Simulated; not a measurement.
From one set of inputs to another, one input at a time: sheet resistance and Hall data of a diffused or implanted layer. Computed by a small Python program. Command: `OMP_NUM_THREADS=1 python calculate.py 3028094 3028095 out.jsonl layer ladder`. One thread of a shared host (Intel(R) Xeon(R) Processor @ 2.30GHz), about 0.01 s of CPU time with the checks.

Carriers are taken equal to the net active doping down to the junction (full ionisation, which deep dopants in wide-gap hosts do not reach; no spill-over, no depletion), and the Hall factor is 1.

The inputs printed are set A. Set A is modelled on nitrogen in 4H-SiC; the values taken over come from a set modelled on aluminium in 4H-SiC. Inputs not listed in the table keep their values of set A, so the rows need not describe a real material.

Inputs (values chosen for the exercise, modelled on nitrogen in 4H-SiC):
```
quantity                                 value        unit
mu_min                                    38.1  cm^2/(V s)
mu_max                                     952  cm^2/(V s)
N_ref                                  2.1e+17      1/cm^3
exponent alpha                            0.59           -
peak concentration N_0                 2.3e+19      1/cm^3
length scale l                              16          nm
background doping N_B (opposite type)  5.4e+14      1/cm^3
projected range R_p                         35          nm
```

Profile: buried Gaussian (implant). Activation: complete.

Constants: e = 1.602176634e-19 C.

Method:
- N(x) = N_0 exp(-(x - R_p)^2/(2 l^2)) for x > 0, dose N_0 l sqrt(pi/2) erfc(-R_p/(l sqrt 2)), junction x_j = R_p + l sqrt(2 ln(N_0/N_B)); the layer starts at x_0 = max(0, 2 R_p - x_j).
- Mobility mu = mu_min + (mu_max - mu_min)/(1 + (N_t/N_ref)^alpha), N_t = active doping + N_B; carriers n = active doping - N_B, all dopants active.
- Integrals from x_0 (0 unless stated) to x_j by the midpoint rule on 400 even intervals: 1/R_s = e int n mu dx; sheet density n_s = int n dx; Hall sheet density (int n mu dx)^2/int n mu^2 dx; Hall mobility int n mu^2 dx/int n mu dx.
- Mean conductivity 1/(R_s x_j); mean mobility 1/(e n_s R_s).

Each row keeps all changes above it:
```
input moved                                        from       to  sheet resistance R_s (ohm)  Hall mobility (cm^2/(V s))  Hall sheet density (1/cm^2)
set A                                                 -        -                       615.1                       123.8                    8.198e+13
peak concentration N_0 (1/cm^3)                 2.3e+19  1.6e+19                       776.8                       140.8                    5.708e+13
N_ref (1/cm^3)                                  2.1e+17  1.9e+19                       171.5                       583.6                    6.234e+13
length scale l (nm)                                  16       76                        53.6                       572.9                    2.034e+14
background doping N_B (opposite type) (1/cm^3)  5.4e+14  5.3e+14                        53.6                       572.9                    2.034e+14
projected range R_p (nm)                             35      160                        36.3                       582.8                    2.952e+14
mu_max (cm^2/(V s))                                 952      122                       238.6                        87.8                    2.979e+14
mu_min (cm^2/(V s))                                38.1     16.7                       265.5                        79.3                    2.964e+14
```

Sheet resistance R_s goes from 615 to 265, a factor 0.432 in all. The largest single move comes from mu_max (a factor 6.58), but it runs against the net change; the largest move in the direction of the net change is N_ref (a factor 0.221). Hall mobility goes from 124 to 79.3, a factor 0.641 in all. The largest single move comes from mu_max (a factor 0.151), and N_ref works against it (a factor 4.15). Hall sheet density goes from 8.20e13 to 2.96e14, a factor 3.62 in all. The largest single move comes from length scale l (a factor 3.26), and peak concentration N_0 works against it (a factor 0.696). The single moves hold for this order of the switches; the total does not depend on the order.

Extremes, crossings and ranges named in words are read from the listed rows.
